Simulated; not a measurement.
# Formation energy of a charged point defect from supercell energies, step by step

A worked calculation. Computed by a small Python program that keeps every step. Command: `OMP_NUM_THREADS=1 python calculate.py 3021593 3021594 out.jsonl formation walk`. One thread of a shared host (Intel(R) Xeon(R) Processor @ 2.30GHz), about 0.01 s of CPU time with the checks. Intermediate numbers are printed to about 7 digits and carried at full precision; extremes and crossings named in words are read from the listed rows.

The host is a compound AB. Making the defect adds n_A = -1, n_B = 0 atoms to the cell. All total energies are inputs. E_F is counted from the valence-band maximum (VBM); x = 0 is A-rich and x = 1 B-rich growth.

Inputs (values chosen for the exercise, with gap and screening modelled on GaN): gap E_g = 3.38 eV; E_VBM of the host cell = 5.368 eV; potential alignment dV = -0.0078 eV; dielectric constant eps = 9.43; cell length L = 17.7 angstrom; mu_A of the pure element = -2.398 eV; formation enthalpy dH of AB = -1.86 eV; growth condition x = 0.54; Fermi level E_F = 0.772 eV; temperature T = 800 K; site density N_s = 4.4e+22 cm^-3.

Defect: vacancy of A. Supercell lattice: bcc.

charge states q: [0, -1, -2, -3]

E(defect, q) - E(host), in the order of q (eV): [9.164, 14.852, 20.748, 27.876]

Constants: e^2/(4 pi eps_0) = 14.39964548 eV angstrom; k_B = 8.617333262e-05 eV/K.

## Chemical potentials

dmu_A = x dH and dmu_B = (1 - x) dH, so that dmu_A + dmu_B = dH; mu = mu(element) + dmu. The reservoir term is sum n_i mu_i.

dmu_A = -1.0044 eV

dmu_B = -0.8556 eV

sum n_i mu_i = 3.4024 eV

## Image-charge corrections

Image-charge correction of a point charge in a neutralising background: E_corr = q^2 alpha e^2/(4 pi eps_0) / (2 eps L), alpha = 2.888462 for a bcc array with L the cube root of the volume.

E_corr (eV): (q=0) 0.000000, (q=-1) 0.124596, (q=-2) 0.498383, (q=-3) 1.121362

Caution: the largest image-charge correction in these energies, q^2 alpha e^2/(8 pi eps_0 eps L) with alpha = 2.888462, exceeds a quarter of the gap; the point-charge term alone is then a rough estimate, usually too large for a charge that is spread out.

## Formation energies at E_F = 0

E_f(q, E_F) = [E(defect, q) - E(host)] - sum n_i mu_i + q (E_VBM + dV + E_F) + E_corr(q).

E_f(q, 0) (eV): (q=0) 5.761600, (q=-1) 6.213996, (q=-2) 7.123583, (q=-3) 9.514362

## Transition levels and the lower envelope

eps(q/q') = [E_f(q', 0) - E_f(q, 0)]/(q - q'). U of state q is eps(q/q-1) - eps(q+1/q). The stable state at each E_F is the lowest line E_f(q, 0) + q E_F.

One-electron levels above the VBM (eV):
```
level      energy  U of the state between this level and the next
(0/-1)   0.452396                                        0.457192
(-1/-2)  0.909587                                        1.481192
(-2/-3)  2.390779                                               -
```

Stable states:
```
q   from E_F (eV)  to E_F (eV)
0        0.000000     0.452396
-1       0.452396     0.909587
-2       0.909587     2.390779
-3       2.390779     3.380000
```

Stable in the gap, from the VBM up: 0, -1, -2, -3.

## The first and the last level

eps(q/q-1) = E_f(q - 1, 0) - E_f(q, 0).

level (0/-1) = 0.4523958 eV

level (-2/-3) = 2.390779 eV

## Concentrations at the given E_F and T

E_f(q, E_F) = E_f(q, 0) + q E_F. c_q = N_s exp(-E_f(q, E_F)/k_B T), with all degeneracy factors one and no vibrational entropy.

Charge states:
```
q   E_f (eV)   c_q (cm^-3)         share
0   5.761600  2.223157e-14  8.463478e-03
-1  5.441996  2.292914e-12  8.729041e-01
-2  5.579583  3.116196e-13  1.186325e-01
-3  7.198362  1.975900e-23  7.522180e-12
```

lowest formation energy = 5.441996 eV

total concentration = 2.626766e-12 cm^-3

mean charge = -1.110169 e

State -1 holds 87.3 % of the defects.

## Fermi level and growth conditions

Each entry is the lowest E_f over q.

Lowest formation energy (eV):
```
E_F (eV)  stable q  A-rich, x = 0    x = 0.5  B-rich, x = 1
0.000            0       6.766000   5.836000       4.906000
0.422            0       6.766000   5.836000       4.906000
0.845           -1       6.373396   5.443396       4.513396
1.268           -2       5.591983   4.661983       3.731983
1.690           -2       4.747983   3.817983       2.887983
2.112           -2       3.903983   2.973983       2.043983
2.535           -3       2.913762   1.983762       1.053762
2.958           -3       1.644762   0.714762      -0.215238
3.380           -3       0.378762  -0.551238      -1.481238
```

Going from A-rich to B-rich growth shifts every line by -1.860 eV and moves no transition level. The slope of the envelope is the stable charge, so E_f is highest in the rows from E_F = 0 to 0.422 eV, where the neutral state is stable: the defect forms most easily in n-type material. Under B-rich growth E_f turns negative for part of the gap, so in equilibrium E_F cannot enter that part.

## What the corrections do to the levels

Levels eps(q/q-1) with the terms q dV and E_corr left out or kept.

Levels above the VBM (eV):
```
level         raw  with alignment  with image charge  with both
(0/-1)   0.320000        0.327800           0.444596   0.452396
(-1/-2)  0.528000        0.535800           0.901787   0.909587
(-2/-3)  1.760000        1.767800           2.382979   2.390779
```

Alignment moves every level by -dV = +0.008 eV. The image term moves eps(q/q-1) by (1 - 2q) E_corr(1): (0/-1) by +0.125, (-1/-2) by +0.374, (-2/-3) by +0.623 eV, donor levels down and acceptor levels up. It adds 2 E_corr(1) = 0.249 eV to every U.

Checks made by the program: envelope against a direct minimum on a grid (relative difference below 1e-10).
